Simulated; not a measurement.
Inside a calculation. Model: sublimation growth of silicon carbide: vapour species, transport through an inert gas, growth rate and heat balance. Computed by a small Python program that keeps every step. Command: `OMP_NUM_THREADS=1 python calculate.py 3121573 3121574 out.jsonl pvt walk`. One thread of a shared host (Intel(R) Xeon(R) Processor @ 2.30GHz), about 0.01 s of CPU time with the checks. Intermediate numbers are printed to about 5 digits and carried at full precision; extremes and crossings named in words are read from the listed rows.

One-dimensional transport from source to seed; both surfaces are in equilibrium with SiC and carbon. Silicon is in excess in the vapour, so the carbon flux sets the growth. Molar volume of SiC 12.47 cm^3/mol; masses 28.09, 68.18 and 52.11 g/mol for Si, Si2C and SiC2.

Inputs (values chosen for the exercise, of the order of those over SiC in contact with graphite):

| quantity | value | unit |
|---|---|---|
| A(Si) | 12.79 | - |
| B(Si) | 27540 | K |
| A(Si2C) | 14.93 | - |
| B(Si2C) | 34240 | K |
| A(SiC2) | 15.11 | - |
| B(SiC2) | 34050 | K |
| seed temperature T | 2270 | K |
| source less seed temperature | 110 | K |
| gap L | 0.7 | cm |
| inert gas pressure p | 520 | Pa |
| diffusivity at 273 K and 1e5 Pa | 0.13 | cm^2/s |
| temperature exponent of D | 1.68 | - |
| sticking coefficient alpha | 1 | - |
| thermal conductivity of the crystal | 0.18 | W/(cm K) |
| heat released per mole of SiC | 555 | kJ/mol |
| boule length | 2.3 | cm |

Constants: k_B = 1.380649e-23 J/K; u = 1.6605390666e-27 kg; N_A = 6.02214076e+23 1/mol.

## Vapour at seed and source

log10(p_i/Pa) = A_i - B_i/T. Si/C = (p_Si + 2 p_Si2C + p_SiC2)/(p_Si2C + 2 p_SiC2); the carbon carried is p_Si2C + 2 p_SiC2.

pressures at the seed (Pa): Si 4.5482, Si2C 0.7019, SiC2 1.2882

pressures at the source (Pa): Si 16.541, Si2C 3.495, SiC2 6.357

Si/C in the vapour at the seed = 2.2085

total at the source = 26.394 Pa

ratio of carbon carried, source over seed = 4.9443

Si is the main species at the seed.

## Transport and growth rate

D = D0 (T_m/273)^n (1e5/p) at the mean temperature T_m. Flux of species i: J_i = (p_source - p_seed)/(R_d + R_i), R_d = k_B T_m L/D, R_i = 2 sqrt(2 pi m_i k_B T_m)/alpha for the two surfaces. Growth rate = (J_Si2C + 2 J_SiC2) V_m/N_A. Excess silicon = (J_Si + 2 J_Si2C + J_SiC2)/(J_Si2C + 2 J_SiC2) - 1.

D = 913.64 cm^2/s

R_d/R_i for SiC2 = 9.3083

fluxes (1/(cm^2 s)): Si 4.5200e+17, Si2C 1.0114e+17, SiC2 1.8612e+17

growth rate = 0.35288 mm/h

excess silicon per SiC grown = 0.77532

time for the boule at this rate = 65.179 h

Diffusion through the gas limits the rate. These fluxes carry 0.78 silicon atoms per SiC beyond what growth needs; they must escape or react with the walls, and the source is left rich in carbon.

## Self-heating of the growth face

The heat of growth q = rate x heat/V_m must flow back through the boule and raises its face by q h/k. With the back of the boule held at T, the face sits at T + x where x = q(T + x, dT - x) h/k; other heat flows are left out.

heat of growth at the first rate = 0.43626 W/cm^2

rise of the face x = 5.4559 K

rate with self-heating = 0.34537 mm/h

loss of rate = 2.1272 %

## Pressure as the throttle

The formulas are those given above.

Against the inert gas pressure:

| p (Pa) | D (cm^2/s) | R_d/R_i for SiC2 | rate (mm/h) |
|---|---|---|---|
| 10 | 4.7510e+04 | 1.7901e-01 | 3.0218e+00 |
| 30 | 1.5837e+04 | 5.3702e-01 | 2.3298e+00 |
| 100 | 4.7510e+03 | 1.7901e+00 | 1.2938e+00 |
| 300 | 1.5837e+03 | 5.3702e+00 | 5.7000e-01 |
| 1000 | 4.7510e+02 | 1.7901e+01 | 1.9272e-01 |
| 3000 | 1.5837e+02 | 5.3702e+01 | 6.6659e-02 |
| 10000 | 4.7510e+01 | 1.7901e+02 | 2.0265e-02 |
| 30000 | 1.5837e+01 | 5.3702e+02 | 6.7808e-03 |
| 80000 | 5.9387e+00 | 1.4320e+03 | 2.5459e-03 |

The exponent d ln(rate)/d ln p is -0.24 between the first rows and -1.00 between the last; R_d equals R_i at p = 56 Pa. At 8e4 Pa the rate is 0.013 of that at 1000 Pa, which is why a high pressure can hold growth back during heat-up. Rows with p below a few times 26 Pa, the vapour pressure of the source, are outside the dilute model.

Checks made by the program: small-dT limit of the rate against the derivative of the pressures (relative difference 7e-06).
